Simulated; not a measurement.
# Image-sensor pixel with a pinned photodiode, signal and noise, step by step

A small program, about 0.01 s, one thread, Intel Xeon 2.30GHz (shared host): `OMP_NUM_THREADS=1 python calculate.py 2630133 2630134 out.jsonl` Printed values are rounded.

A buried n layer between a heavily doped p+ surface layer and a p layer is emptied into a floating diffusion, read through a source follower with correlated double sampling (reset noise cancelled). One-dimensional abrupt junctions; no blooming, lag or crosstalk.

Values chosen for this exercise; material values close to those of silicon: temperature T = 273 K; band gap Eg = 1.11 eV; relative permittivity of the semiconductor eps_r = 11.6; conduction-band density of states at T Nc = 2.44e19 cm^-3; valence-band density of states at T Nv = 2.31e19 cm^-3; photodiode area A = 22 um^2; doping of the buried n layer Nn = 1.2e17 cm^-3; thickness of that layer a = 170 nm; doping of the p layer below Np = 3.3e15 cm^-3; built-in voltage Vb = 0.8 V; floating-diffusion capacitance Cf = 0.76 fF; usable swing of the floating diffusion dV = 1.3 V; source-follower gain As = 0.81; read noise at the output vn = 180 uV; absorption coefficient (light near 850 nm) al = 0.0536 1/um; optical loss before the silicon Rf = 0.25; dead layer x1 = 0.1 um; depth of collection x2 = 2.5 um; generation lifetime tg = 0.039 s; depleted depth Wd = 1.3 um; diffusion dark flux per ni^2 Jd = 9.3e6 x 1e-20 cm^4/s; gain non-uniformity pr = 1.5 %; exposure ti = 5 ms; photons on the photodiode per exposure Ph = 500.

Constants: q = 1.602176634e-19 C, kB = 1.380649e-23 J/K, Vt = kB T/q, eps0 = 8.8541878128e-14 F/cm where lengths are in cm. Results are converted to the units shown.

## Pinning voltage and diode capacity

With k = 1 + Nn/Np, the two depletion regions meet at depth x = a sqrt(k)/(1 + sqrt(k)) from the p+ side; pinning voltage Vp = q Nn x^2/(2 eps0 eps_r) - Vb. Electrons in the diode at zero bias: Nn A [a - x0 (1 + 1/sqrt(k))], x0 = sqrt(2 eps0 eps_r Vb/(q Nn)).

k = 37.3636
x = 146.099 nm
Vp = 1.19778 V
diode capacity = 1.64796e5 electrons

## Full well, conversion gain and read noise

Floating-diffusion limit Cf dV/q; full well FW is the smaller of the two; conversion gain CG = q As/Cf; read noise in electrons vn/CG. Reset noise sqrt(kB T Cf)/q is listed for comparison.

floating-diffusion limit = 6166.61 electrons
FW = 6166.61 electrons
CG = 170.758 uV/electron
read noise = 1.05412 electrons
reset noise = 10.5638 electrons

The floating diffusion limits the full well. Without double sampling the reset noise would be 10.0 times the read noise.

## Quantum efficiency and dark current

QE = (1 - Rf)[exp(-al x1) - exp(-al x2)]. ni = sqrt(Nc Nv) exp(-Eg/(2 Vt)), Eg in volts; dark rates ni Wd A/tg (generation) and Jd ni^2 A (diffusion).

QE = 0.0900482
ni = 1.34834e9 cm^-3
generation rate = 0.988779 electrons/s
diffusion rate = 0.0371965 electrons/s

Of the light that enters, 0.53 % is lost in the dead layer and 87 % passes the collecting depth.

## Noise budget

Signal S = QE Ph; variance = S + dark rate x ti + (read noise)^2 + (pr S)^2; SNR = 20 log10(S/noise); dynamic range 20 log10(FW/noise at S = 0).

S = 45.0241 electrons
variances (electrons^2): photon shot 45.0241, dark shot 0.00512988, read 1.11117, non-uniformity 0.456113
noise = 6.82616 electrons
SNR = 16.3854 dB
dynamic range = 75.3231 dB

The largest part, 96.6 % of the variance, is photon shot noise.
